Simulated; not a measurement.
Sublimation growth of silicon carbide: vapour species, transport through an inert gas, growth rate and heat balance. Changing the gap L. Computed by a small Python program. Command: `OMP_NUM_THREADS=1 python calculate.py 3120379 3120380 out.jsonl pvt sweep`. One thread of a shared host (Intel(R) Xeon(R) Processor @ 2.30GHz), about 0.01 s of CPU time with the checks.

One-dimensional transport from source to seed; both surfaces are in equilibrium with SiC and carbon. Silicon is in excess in the vapour, so the carbon flux sets the growth. Molar volume of SiC 12.47 cm^3/mol; masses 28.09, 68.18 and 52.11 g/mol for Si, Si2C and SiC2.

Inputs (values chosen for the exercise, of the order of those over SiC in contact with graphite): A(Si) = 12.82; B(Si) = 27480 K; A(Si2C) = 14.95; B(Si2C) = 34180 K; A(SiC2) = 15.13; B(SiC2) = 34060 K; seed temperature T = 2460 K; source less seed temperature = 55 K; inert gas pressure p = 6000 Pa; diffusivity at 273 K and 1e5 Pa = 0.096 cm^2/s; temperature exponent of D = 1.72; sticking coefficient alpha = 1; boule length = 0.56 cm.

Constants: k_B = 1.380649e-23 J/K; u = 1.6605390666e-27 kg; N_A = 6.02214076e+23 1/mol.

Method:
- log10(p_i/Pa) = A_i - B_i/T.
- D = D0 (T_m/273)^n (1e5/p) at the mean temperature T_m. Flux of species i: J_i = (p_source - p_seed)/(R_d + R_i), R_d = k_B T_m L/D, R_i = 2 sqrt(2 pi m_i k_B T_m)/alpha for the two surfaces. Growth rate = (J_Si2C + 2 J_SiC2) V_m/N_A.
- Excess silicon = (J_Si + 2 J_Si2C + J_SiC2)/(J_Si2C + 2 J_SiC2) - 1.

One run for each value:
```
gap L (cm)  growth rate (mm/h)  R_d/R_i for SiC2
0.05                    1.3989               8.8
0.11                    0.6746              19.3
0.23                    0.3314              40.4
1.00                    0.0777             175.6
2.20                    0.0354             386.4
4.70                    0.0166             825.4
10.00                   0.0078            1756.2
```

Give the missing row, gap L (cm) = 0.48.

Computed row:
```
gap L (cm)  growth rate (mm/h)  R_d/R_i for SiC2
0.48                    0.1609              84.3
```

Interpolating between the two neighbouring rows (the first column on a logarithmic scale, the others too where they are positive) misses most in growth rate (mm/h), by 0.34 %. Over the rows, growth rate (mm/h) falls from 1.40 to 0.00781 (exponent d ln y / d ln x -0.93 between the first rows and -1.00 between the last); R_d/R_i for SiC2 rises from 8.78 to 1760 (exponent d ln y / d ln x about 1.00 throughout). At the high end the exponent of growth rate is -1.00, close to -1: diffusion through the gas.
